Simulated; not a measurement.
Worked calculation: Pariser-Parr-Pople SCF with singles CI, for the molecule Fc1nc2nncnc2[nH]1 (SMILES; centres numbered as the heavy atoms are written). Computed by a small Python program that keeps every step. Settings: charge = 0, gamma = MN, start = huckel, damping = 0.5, iteration cap = 82, excitations kept = 4. Command: `OMP_NUM_THREADS=1 python calculate.py 28882 28883 out.jsonl` (the two numbers bound the seeds that draw the settings). One thread of a shared host (Intel(R) Xeon(R) Processor @ 2.60GHz), about 0.01 s of CPU time with the checks. Later iterations appear only in the table of the cycle.

## PPP integrals

Centres (angstrom, eV; a flat drawing with bonds scaled to 1.40 angstrom):
```
centre          x          y  core charge z          W   gamma_rr
1F      -3.445000   0.000000              2  39.000000  21.400000
2C      -2.045000   0.000000              1  11.160000  11.130000
3N      -1.222000  -1.133000              1  14.100000  12.300000
4C       0.110000  -0.700000              1  11.160000  11.130000
5N       1.322000  -1.400000              1  14.100000  12.300000
6N       2.535000  -0.700000              1  14.100000  12.300000
7C       2.535000   0.700000              1  11.160000  11.130000
8N       1.322000   1.400000              1  14.100000  12.300000
9C       0.110000   0.700000              1  11.160000  11.130000
10N     -1.222000   1.133000              2  25.600000  16.800000
```

Resonance integrals (eV):
```
i    j       beta
1    2  -2.230000
2    3  -2.670000
3    4  -2.670000
4    5  -2.670000
5    6  -2.670000
6    7  -2.670000
7    8  -2.670000
8    9  -2.670000
9   10  -2.390000
10   2  -2.390000
9    4  -2.540000
```

Mataga-Nishimoto: gamma = 14.399645/(R + a), a = 2 x 14.399645/(gamma_rr + gamma_ss); H_rr = -W_r - sum_(s != r) z_s gamma_rs; H_rs = beta for bonds.

repulsion gamma_rs (eV):
```
            1F         2C         3N         4C         5N         6N         7C         8N
1F   21.400000   6.300946   4.298842   3.193834   2.472931   2.094369   2.085048   2.472931
2C    6.300946  11.130000   5.476136   4.045290   2.953394   2.456293   2.429519   2.953394
3N    4.298842   5.476136  12.300000   5.475619   3.861866   2.907508   2.661934   3.024696
4C    3.193834   4.045290   5.475619  11.130000   5.477679   3.940614   3.517359   3.940988
5N    2.472931   2.953394   3.861866   5.477679  12.300000   5.600378   3.940448   3.626473
6N    2.094369   2.456293   2.907508   3.940614   5.600378  12.300000   5.476893   4.004511
7C    2.085048   2.429519   2.661934   3.517359   3.940448   5.476893  11.130000   5.475875
8N    2.472931   2.953394   3.024696   3.940988   3.626473   4.004511   5.475875  12.300000
9C    3.193834   4.045290   4.120045   5.345539   3.940988   3.573756   3.872154   5.477679
10N   4.432042   5.922155   4.422949   4.367523   3.144264   2.785247   2.991827   4.058937

            9C        10N
1F    3.193834   4.432042
2C    4.045290   5.922155
3N    4.120045   4.422949
4C    5.345539   4.367523
5N    3.940988   3.144264
6N    3.573756   2.785247
7C    3.872154   2.991827
8N    5.477679   4.058937
9C   11.130000   5.921551
10N   5.921551  16.800000
```

core matrix H (eV):
```
             1F          2C          3N          4C          5N          6N          7C          8N
1F   -73.976817   -2.230000    0.000000    0.000000    0.000000    0.000000    0.000000    0.000000
2C    -2.230000  -59.965519   -2.670000    0.000000    0.000000    0.000000    0.000000    0.000000
3N     0.000000   -2.670000  -59.071385   -2.670000    0.000000    0.000000    0.000000    0.000000
4C     0.000000    0.000000   -2.670000  -58.025802   -2.670000    0.000000    0.000000    0.000000
5N     0.000000    0.000000    0.000000   -2.670000  -54.735614   -2.670000    0.000000    0.000000
6N     0.000000    0.000000    0.000000    0.000000   -2.670000  -51.819186   -2.670000    0.000000
7C     0.000000    0.000000    0.000000    0.000000    0.000000   -2.670000  -48.687933   -2.670000
8N     0.000000    0.000000    0.000000    0.000000    0.000000    0.000000   -2.670000  -55.667351
9C     0.000000    0.000000    0.000000   -2.540000    0.000000    0.000000    0.000000   -2.670000
10N    0.000000   -2.390000    0.000000    0.000000    0.000000    0.000000    0.000000    0.000000

             9C         10N
1F     0.000000    0.000000
2C     0.000000   -2.390000
3N     0.000000    0.000000
4C    -2.540000    0.000000
5N     0.000000    0.000000
6N     0.000000    0.000000
7C     0.000000    0.000000
8N    -2.670000    0.000000
9C   -59.766220   -2.390000
10N   -2.390000  -68.078536
```

## Starting guess

pi electrons, sum of z_r less the charge = 12

Orbitals of the Hueckel matrix of the beta values.

P at the start:
```
            1F         2C         3N         4C         5N         6N         7C         8N
1F    1.699480   0.512475  -0.280760  -0.021898   0.188241  -0.095814  -0.113943   0.177977
2C    0.512475   1.061254   0.587372  -0.100645  -0.140938   0.088957   0.098374  -0.125778
3N   -0.280760   0.587372   1.348455   0.555743  -0.162360  -0.123190   0.172814  -0.014469
4C   -0.021898  -0.100645   0.555743   1.085081   0.573491  -0.078503  -0.236032   0.086611
5N    0.188241  -0.140938  -0.162360   0.573491   1.080858   0.688954  -0.084095  -0.304230
6N   -0.095814   0.088957  -0.123190  -0.078503   0.688954   1.075266   0.620756  -0.078118
7C   -0.113943   0.098374   0.172814  -0.236032  -0.084095   0.620756   1.081243   0.684996
8N    0.177977  -0.125778  -0.014469   0.086611  -0.304230  -0.078118   0.684996   1.074625
9C    0.008893  -0.113919  -0.211981   0.474781   0.092588  -0.239990  -0.084737   0.585977
10N  -0.281847   0.558776  -0.171320  -0.222751  -0.007315   0.179471  -0.127879  -0.167264

            9C        10N
1F    0.008893  -0.281847
2C   -0.113919   0.558776
3N   -0.211981  -0.171320
4C    0.474781  -0.222751
5N    0.092588  -0.007315
6N   -0.239990   0.179471
7C   -0.084737  -0.127879
8N    0.585977  -0.167264
9C    1.092032   0.539818
10N   0.539818   1.401705
```

## Iteration 1: Fock matrix

F_rr = H_rr + P_rr gamma_rr / 2 + sum_(s != r) P_ss gamma_rs; F_rs = H_rs - P_rs gamma_rs / 2; E = tr P (H + F) / 2 + core repulsion sum_(r<s) z_r z_s gamma_rs.

F (eV):
```
             1F         2C         3N         4C         5N         6N         7C         8N
1F   -20.306116  -3.844538   0.603472   0.034970  -0.232753   0.100335   0.118789  -0.220062
2C    -3.844538  -7.224753  -4.278265   0.203569   0.208123  -0.109253  -0.119501   0.185735
3N     0.603472  -4.278265  -7.591550  -4.191518   0.313506   0.179088  -0.230010   0.021882
4C     0.034970   0.203569  -4.191518  -4.727274  -4.240700   0.154675   0.415105  -0.170667
5N    -0.232753   0.208123   0.313506  -4.240700  -6.709466  -4.599200   0.165686   0.551641
6N     0.100335  -0.109253   0.179088   0.154675  -4.599200  -6.758513  -4.369908   0.156413
7C     0.118789  -0.119501  -0.230010   0.415105   0.165686  -4.369908  -4.687992  -4.545476
8N    -0.220062   0.185735   0.021882  -0.170667   0.551641   0.156413  -4.545476  -7.548849
9C    -0.014202   0.230417   0.436685  -3.808979  -0.182443   0.428833   0.164057  -4.274898
10N    0.624579  -4.044578   0.378869   0.486435   0.011500  -0.249935   0.191296   0.339457

            9C         10N
1F   -0.014202    0.624579
2C    0.230417   -4.044578
3N    0.436685    0.378869
4C   -3.808979    0.486435
5N   -0.182443    0.011500
6N    0.428833   -0.249935
7C    0.164057    0.191296
8N   -4.274898    0.339457
9C   -6.136240   -3.988280
10N  -3.988280  -11.327236
```

pi energy = -208.059820 eV

## Iteration 1: orbitals and new P

Diagonalise F (the basis is taken as orthonormal) and form P = 2 sum c c over the lowest orbitals; 0.5 of the old P is kept.

orbital energies (eV): -21.410433  -15.928317  -13.701995  -12.397880  -10.757023  -9.584471  -2.145052  -0.639765  0.627895  2.919051

P after iteration 1:
```
            1F         2C         3N         4C         5N         6N         7C         8N
1F    1.817930   0.384526  -0.225425  -0.008992   0.129168  -0.065149  -0.082783   0.110541
2C    0.384526   1.007545   0.652521  -0.090465  -0.170656   0.095969   0.129346  -0.113925
3N   -0.225425   0.652521   1.324802   0.533398  -0.111612  -0.119350   0.122763   0.016065
4C   -0.008992  -0.090465   0.533398   1.013789   0.581271  -0.083365  -0.250881   0.070670
5N    0.129168  -0.170656  -0.111612   0.581271   1.077950   0.687807  -0.067860  -0.313422
6N   -0.065149   0.095969  -0.119350  -0.083365   0.687807   1.098468   0.622678  -0.042876
7C   -0.082783   0.129346   0.122763  -0.250881  -0.067860   0.622678   0.974923   0.684526
8N    0.110541  -0.113925   0.016065   0.070670  -0.313422  -0.042876   0.684526   1.142101
9C    0.025080  -0.160851  -0.171123   0.497180   0.116658  -0.261301  -0.084883   0.587404
10N  -0.204346   0.544196  -0.210839  -0.199015   0.008284   0.141508  -0.115217  -0.154063

            9C        10N
1F    0.025080  -0.204346
2C   -0.160851   0.544196
3N   -0.171123  -0.210839
4C    0.497180  -0.199015
5N    0.116658   0.008284
6N   -0.261301   0.141508
7C   -0.084883  -0.115217
8N    0.587404  -0.154063
9C    1.044230   0.501508
10N   0.501508   1.498263
```

## Iteration 2: Fock matrix

As before.

F (eV):
```
             1F         2C         3N         4C         5N         6N         7C         8N
1F   -19.444644  -3.441437   0.484533   0.014359  -0.159712   0.068223   0.086304  -0.136681
2C    -3.441437  -6.827390  -4.456646   0.182978   0.252007  -0.117864  -0.157125   0.168233
3N     0.484533  -4.456646  -7.704878  -4.130342   0.215516   0.173506  -0.163394  -0.024295
4C     0.014359   0.182978  -4.130342  -4.958847  -4.262007   0.164255   0.441218  -0.139255
5N    -0.159712   0.252007   0.215516  -4.262007  -7.004016  -4.595989   0.133699   0.568308
6N     0.068223  -0.117864   0.173506   0.164255  -4.595989  -7.079659  -4.375169   0.085849
7C     0.086304  -0.157125  -0.163394   0.441218   0.133699  -4.375169  -4.888012  -4.544189
8N    -0.136681   0.168233  -0.024295  -0.139255   0.568308   0.085849  -4.544189  -7.721838
9C    -0.040051   0.325345   0.352517  -3.868848  -0.229875   0.466914   0.164340  -4.278806
10N    0.452834  -4.001405   0.466264   0.434602  -0.013023  -0.197067   0.172355   0.312666

            9C         10N
1F   -0.040051    0.452834
2C    0.325345   -4.001405
3N    0.352517    0.466264
4C   -3.868848    0.434602
5N   -0.229875   -0.013023
6N    0.466914   -0.197067
7C    0.164340    0.172355
8N   -4.278806    0.312666
9C   -6.118614   -3.874852
10N  -3.874852  -10.997030
```

pi energy = -209.502894 eV

## Iteration 2: orbitals and new P

As before.

orbital energies (eV): -20.410301  -15.790724  -13.793267  -12.547349  -10.828161  -9.788315  -2.119237  -0.615526  0.470904  2.677050

P after iteration 2:
```
            1F         2C         3N         4C         5N         6N         7C         8N
1F    1.883028   0.309212  -0.190253  -0.002022   0.094720  -0.047557  -0.063248   0.073245
2C    0.309212   0.972216   0.689221  -0.085361  -0.185444   0.100071   0.142410  -0.107603
3N   -0.190253   0.689221   1.316756   0.516556  -0.084658  -0.114916   0.095906   0.032675
4C   -0.002022  -0.085361   0.516556   0.975887   0.587562  -0.089179  -0.259558   0.063785
5N    0.094720  -0.185444  -0.084658   0.587562   1.078754   0.685219  -0.060239  -0.317955
6N   -0.047557   0.100071  -0.114916  -0.089179   0.685219   1.113854   0.624520  -0.024406
7C   -0.063248   0.142410   0.095906  -0.259558  -0.060239   0.624520   0.916179   0.683450
8N    0.073245  -0.107603   0.032675   0.063785  -0.317955  -0.024406   0.683450   1.178346
9C    0.031460  -0.182278  -0.150870   0.510096   0.130181  -0.273775  -0.082362   0.588426
10N  -0.159417   0.537162  -0.232087  -0.185470   0.015860   0.120826  -0.107020  -0.147061

            9C        10N
1F    0.031460  -0.159417
2C   -0.182278   0.537162
3N   -0.150870  -0.232087
4C    0.510096  -0.185470
5N    0.130181   0.015860
6N   -0.273775   0.120826
7C   -0.082362  -0.107020
8N    0.588426  -0.147061
9C    1.014889   0.479800
10N   0.479800   1.550093
```

## Iteration 3: Fock matrix

As before.

F (eV):
```
             1F         2C         3N         4C         5N         6N         7C         8N
1F   -18.988983  -3.204163   0.408934   0.003229  -0.117118   0.049801   0.065938  -0.090565
2C    -3.204163  -6.618461  -4.557134   0.172655   0.273845  -0.122902  -0.172993   0.158897
3N     0.408934  -4.557134  -7.766072  -4.084232   0.163468   0.167060  -0.127648  -0.049416
4C     0.003229   0.172655  -4.084232  -5.078061  -4.279239   0.175709   0.456480  -0.125688
5N    -0.117118   0.273845   0.163468  -4.279239  -7.147655  -4.588742   0.118683   0.576528
6N     0.049801  -0.122902   0.167060   0.175709  -4.588742  -7.240815  -4.380215   0.048867
7C     0.065938  -0.172993  -0.127648   0.456480   0.118683  -4.380215  -4.992396  -4.541243
8N    -0.090565   0.158897  -0.049416  -0.125688   0.576528   0.048867  -4.541243  -7.823493
9C    -0.050239   0.368684   0.310795  -3.903369  -0.256521   0.489202   0.159459  -4.281605
10N    0.353272  -3.980577   0.513255   0.405022  -0.024934  -0.168265   0.160093   0.298455

            9C         10N
1F   -0.050239    0.353272
2C    0.368684   -3.980577
3N    0.310795    0.513255
4C   -3.903369    0.405022
5N   -0.256521   -0.024934
6N    0.489202   -0.168265
7C    0.159459    0.160093
8N   -4.281605    0.298455
9C   -6.116522   -3.810581
10N  -3.810581  -10.840494
```

pi energy = -210.295776 eV

## Iteration 3: orbitals and new P

As before.

orbital energies (eV): -19.880464  -15.760924  -13.817605  -12.626510  -10.851799  -9.899731  -2.122246  -0.622292  0.417456  2.551164

P after iteration 3:
```
            1F         2C         3N         4C         5N         6N         7C         8N
1F    1.919058   0.264026  -0.167818   0.001797   0.074357  -0.037258  -0.050996   0.052300
2C    0.264026   0.949678   0.710360  -0.082688  -0.192629   0.102219   0.147256  -0.103955
3N   -0.167818   0.710360   1.314820   0.504158  -0.070109  -0.111113   0.081126   0.041916
4C    0.001797  -0.082688   0.504158   0.955703   0.592462  -0.093979  -0.264715   0.060814
5N    0.074357  -0.192629  -0.070109   0.592462   1.080176   0.682521  -0.056396  -0.320224
6N   -0.037258   0.102219  -0.111113  -0.093979   0.682521   1.123734   0.626172  -0.014853
7C   -0.050996   0.147256   0.081126  -0.264715  -0.056396   0.626172   0.883508   0.682265
8N    0.052300  -0.103955   0.041916   0.060814  -0.320224  -0.014853   0.682265   1.198078
9C    0.033560  -0.191491  -0.140784   0.517723   0.137751  -0.281164  -0.079434   0.589199
10N  -0.132975   0.533632  -0.243856  -0.177605   0.019466   0.109508  -0.101558  -0.143503

            9C        10N
1F    0.033560  -0.132975
2C   -0.191491   0.533632
3N   -0.140784  -0.243856
4C    0.517723  -0.177605
5N    0.137751   0.019466
6N   -0.281164   0.109508
7C   -0.079434  -0.101558
8N    0.589199  -0.143503
9C    0.996937   0.467182
10N   0.467182   1.578306
```

## Convergence

Stop when output and input P, before any damping, agree to 1e-7.

Course of the cycle:
```
iteration         E (eV)  largest |P(out) - P(in)|
1          -208.05981964                  2.56e-01
2          -209.50289363                  1.51e-01
3          -210.29577570                  9.04e-02
4          -210.72010047                  5.49e-02
5          -210.94331899                  3.37e-02
6          -211.05936870                  2.08e-02
7          -211.11920210                  1.29e-02
8          -211.14986751                  8.06e-03
9          -211.16551608                  5.03e-03
10         -211.17347654                  3.14e-03
11         -211.17751690                  1.97e-03
...                  ...                       ...
35         -211.18166161                  1.22e-06
36         -211.18166161                  9.30e-07
37         -211.18166161                  7.09e-07
38         -211.18166161                  5.43e-07
39         -211.18166161                  4.15e-07
40         -211.18166161                  3.17e-07
41         -211.18166161                  2.43e-07
42         -211.18166161                  1.86e-07
43         -211.18166161                  1.42e-07
44         -211.18166161                  1.08e-07
45         -211.18166161                  8.29e-08
```

Converged in 45 iterations.

## Converged orbitals

Charges are z - P_rr.

orbital energies (eV): -19.232578  -15.763015  -13.824657  -12.715993  -10.864555  -10.054750  -2.137354  -0.665724  0.374264  2.401100

coefficients:
```
          MO1        MO2        MO3        MO4        MO5        MO6        MO7        MO8
1F   0.946425  -0.197943   0.155387   0.082907  -0.031262  -0.126771  -0.076166   0.059255
2C   0.278197   0.232675  -0.305003  -0.201011   0.093595   0.427694   0.397159  -0.334517
3N   0.098372   0.276469  -0.151177  -0.483761  -0.388950   0.405639  -0.215697   0.060829
4C   0.038413   0.361388   0.081670  -0.332978  -0.315571  -0.342165  -0.200122   0.284980
5N   0.013451   0.296339   0.402331  -0.360831   0.224420  -0.333175   0.551382   0.126919
6N   0.005915   0.247433   0.516545  -0.081561   0.434306   0.216523  -0.341155  -0.441634
7C   0.005585   0.221339   0.347784   0.277082   0.034645   0.415259  -0.219353   0.504184
8N   0.014901   0.336151   0.181697   0.532895  -0.394789   0.160400   0.444662  -0.024150
9C   0.042670   0.441943  -0.106888   0.271957  -0.214924  -0.393938  -0.280111  -0.471916
10N  0.115947   0.439661  -0.509139   0.190416   0.545123  -0.090241  -0.071969   0.333219

           MO9       MO10
1F   -0.087001  -0.012240
2C    0.516951   0.080490
3N   -0.474975  -0.255648
4C    0.327767   0.552290
5N   -0.093959  -0.360006
6N   -0.169556   0.299316
7C    0.407231  -0.333848
8N   -0.310922   0.305326
9C    0.163039  -0.433996
10N  -0.255911   0.103762
```

pi charges: 1F 0.034063, 2C 0.086709, 3N -0.317634, 4C 0.067434, 5N -0.082875, 6N -0.140467, 7C 0.159219, 8N -0.223593, 9C 0.032202, 10N 0.384943

## Singles CI, singlets

Over the 4 single excitations with the smallest orbital gaps: A = (e_a - e_i) delta + 2 (ia|jb) - (ij|ab), with (pq|rs) = sum c_mp c_mq gamma_mn c_nr c_ns. f = 2/3 w |mu|^2 in atomic units, mu = sqrt2 sum c_ia sum_m c_mi c_ma R_m.

singlet CI matrix (eV):
```
           6>7        5>7        6>8       5>8
6>7   5.039540  -0.043493  -0.078419  0.650095
5>7  -0.043493   5.470802  -0.471705  0.050885
6>8  -0.078419  -0.471705   6.238316  0.161887
5>8   0.650095   0.050885   0.161887  7.026713
```

singlet excitation energies (eV): 4.816394  5.267247  6.453069  7.238661

oscillator strengths: 0.420674  0.121166  1.125104  1.050953

## Singles CI, triplets

Over the 4 single excitations with the smallest orbital gaps: A = (e_a - e_i) delta - (ij|ab), with (pq|rs) = sum c_mp c_mq gamma_mn c_nr c_ns.

triplet CI matrix (eV):
```
           6>7        5>7        6>8        5>8
6>7   3.123200   0.031477   0.071558  -0.143809
5>7   0.031477   3.941196  -0.143809  -0.135160
6>8   0.071558  -0.143809   4.557931  -0.313085
5>8  -0.143809  -0.135160  -0.313085   5.174224
```

triplet excitation energies (eV): 3.110442  3.876692  4.488573  5.320844
